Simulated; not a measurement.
Worked calculation: Schottky barrier with interface states (Cowley-Sze model), image lowering and contact resistance. Computed by a small Python program that keeps every step. Command: `OMP_NUM_THREADS=1 python calculate.py 3004120 3004121 out.jsonl pinning walk`. One thread of a shared host (Intel(R) Xeon(R) Processor @ 2.30GHz), about 0.01 s of CPU time with the checks. Intermediate numbers are printed to about 7 digits and carried at full precision; extremes and crossings named in words are read from the listed rows.

An n-type semiconductor under a metal. The barrier lies between the Schottky-Mott limit phi_M - chi and the Bardeen limit E_g - E_n, E_n being the neutrality level of the interface states; the space-charge term of the full Cowley-Sze expression is left out.

Inputs (values chosen for the exercise, with gap, mass and screening modelled on GaN):

| quantity | value | unit |
|---|---|---|
| gap E_g | 3.4 | eV |
| electron affinity chi | 4.17 | eV |
| metal work function phi_M | 4.75 | eV |
| neutrality level E_n above the valence band | 0.866 | eV |
| interface-state density D | 2.9e+13 | cm^-2 eV^-1 |
| dipole layer thickness delta | 0.26 | nm |
| dipole layer constant eps_i | 2 | - |
| dielectric constant eps_s | 9.6 | - |
| electron mass m_e | 0.204 | m_0 |
| valleys M_c | 1 | - |
| donor density N | 6.4e+16 | cm^-3 |
| temperature T | 300 | K |
| reverse bias V_r | 2.3 | V |

Pinning factor from: interface states.

Constants: e = 1.602176634e-19 C; eps_0 = 8.8541878128e-12 F/m; k_B = 8.617333262e-05 eV/K; m_0 = 9.1093837015e-31 kg; k_B = 1.380649e-23 J/K; h = 6.62607015e-34 J s; hbar = 1.054571817e-34 J s.

## Pinning factor and barrier

S = 1/(1 + e^2 D delta/(eps_i eps_0)); for D per eV, e^2 D is the number e x D in SI units, with 1 cm^-2 = 1e4 m^-2. phi_B = S (phi_M - chi) + (1 - S)(E_g - E_n); the hole barrier is E_g - phi_B.

pinning factor S = 0.5944645

Schottky-Mott barrier = 0.58 eV

Bardeen barrier = 2.534 eV

barrier phi_B = 1.372416 eV

hole barrier = 2.027584 eV

The contact is partly pinned.

## Depletion layer and image lowering under reverse bias

N_c = 2 M_c (2 pi m_e k_B T/h^2)^(3/2); xi = E_c - E_F solves N = N_c F_1/2(-xi/k_B T) (bisection; full ionisation). F_1/2(eta) = (2/sqrt(pi)) int_0^infinity sqrt(x)/(1 + exp(x - eta)) dx, by the trapezoid rule in t = sqrt(x) with step 0.02 up to t = 12 (for eta < -12 by exp(eta) - exp(2 eta)/2^(3/2)). V_bi = phi_B - xi; W = sqrt(2 eps_s eps_0 (V_bi + V_r - k_B T/e)/(e N)); field at the metal E_m = e N W/(eps_s eps_0); image lowering sqrt(e E_m/(4 pi eps_s eps_0)).

N_c = 2.312157e+18 cm^-3

xi = 0.09247959 eV

built-in voltage V_bi = 1.279937 V

depletion width W = 242.7413 nm

field E_m = 292829.0 V/cm

image lowering = 0.06627463 eV

## Thermionic current

A* = 4 pi e m_e M_c k_B^2/h^3 (a simple valley count); J_s = A* T^2 exp(-phi/k_B T). J_0 uses phi_B; the reverse current uses phi_B less the image lowering, times 1 - exp(-V_r/k_B T).

Richardson constant A* = 24.51534 A cm^-2 K^-2

J_0 = 1.941329e-17 A/cm^2

thermionic reverse current = 2.520368e-16 A/cm^2

Image lowering raises the reverse current by a factor 13.0. Caution: so small an emission current is nominal: generation, tunnelling and edge leakage set the real one.

## Tunnelling scale and contact resistivity

E_00 = (e hbar/2) sqrt(N/(m_e eps_s eps_0)), E_0 = E_00 coth(E_00/k_B T); scaling form of the contact resistivity rho_c = (k_B/(e A* T)) exp(phi_B/E_0), which is the thermionic result when E_00 << k_B T and keeps only the leading exponential of tunnelling when E_00 >> k_B T; image lowering is left out of it.

E_00 = 0.003356345 eV

E_00/k_B T = 0.1298292

E_0 = 0.02599709 eV

contact resistivity rho_c = 9.902020e+14 ohm cm^2

With the usual bounds 0.5 and 5 on E_00/k_B T the regime is thermionic emission; so large a rho_c means a blocking contact.

## Choosing the metal

The formulas are those given above.

Against work function:

| phi_M (eV) | Schottky-Mott (eV) | phi_B (eV) | J_0 (A/cm^2) | rho_c (ohm cm^2) |
|---|---|---|---|---|
| 4.17 | 0.00 | 1.027627 | 1.203112e-11 | 1.721245e+09 |
| 4.40 | 0.23 | 1.164354 | 6.072902e-14 | 3.310804e+11 |
| 4.63 | 0.46 | 1.301081 | 3.065397e-16 | 6.368311e+13 |
| 4.86 | 0.69 | 1.437808 | 1.547309e-18 | 1.224941e+16 |
| 5.08 | 0.91 | 1.568590 | 9.829538e-21 | 1.874552e+18 |
| 5.31 | 1.14 | 1.705317 | 4.961620e-23 | 3.605688e+20 |
| 5.54 | 1.37 | 1.842043 | 2.504459e-25 | 6.935519e+22 |
| 5.77 | 1.60 | 1.978770 | 1.264167e-27 | 1.334043e+25 |

A span of 1.60 eV in work function moves the barrier by 0.951 eV (slope S = 0.594) and rho_c by 15.9 decades. The barrier equals its Schottky-Mott value only at phi_M = chi + E_g - E_n = 6.70 eV, where the interface states are neutral (beyond the work function of any metal).

## Doping the contact

Regimes: thermionic below E_00/k_B T = 0.5, field emission above 5.

Against doping:

| N (cm^-3) | 1e10/sqrt(N) | E_00/k_B T | rho_c (ohm cm^2) | regime |
|---|---|---|---|---|
| 1.00e+16 | 1.000000e+02 | 5.131950e-02 | 1.271089e+15 | thermionic emission |
| 1.00e+17 | 3.162278e+01 | 1.622865e-01 | 8.396544e+14 | thermionic emission |
| 1.00e+18 | 1.000000e+01 | 5.131950e-01 | 1.963549e+13 | thermionic-field emission |
| 3.00e+18 | 5.773503e+00 | 8.888799e-01 | 3.209480e+10 | thermionic-field emission |
| 1.00e+19 | 3.162278e+00 | 1.622865e+00 | 1.623957e+05 | thermionic-field emission |
| 3.00e+19 | 1.825742e+00 | 2.810885e+00 | 1.629004e+00 | thermionic-field emission |
| 1.00e+20 | 1.000000e+00 | 5.131950e+00 | 3.639634e-04 | field emission |
| 3.00e+20 | 5.773503e-01 | 8.888799e+00 | 4.598252e-06 | field emission |
| 1.00e+21 | 3.162278e-01 | 1.622865e+01 | 3.086634e-07 | field emission |

Over the thermionic rows rho_c changes by a factor 1.5 only, and then it falls fast, by 21.6 decades in all; in field emission ln rho_c is linear in 1/sqrt(N). It stays above 1e-7 ohm cm^2 at every listed doping.

Checks made by the program: charge in the layer against the field (relative difference below 1e-10).
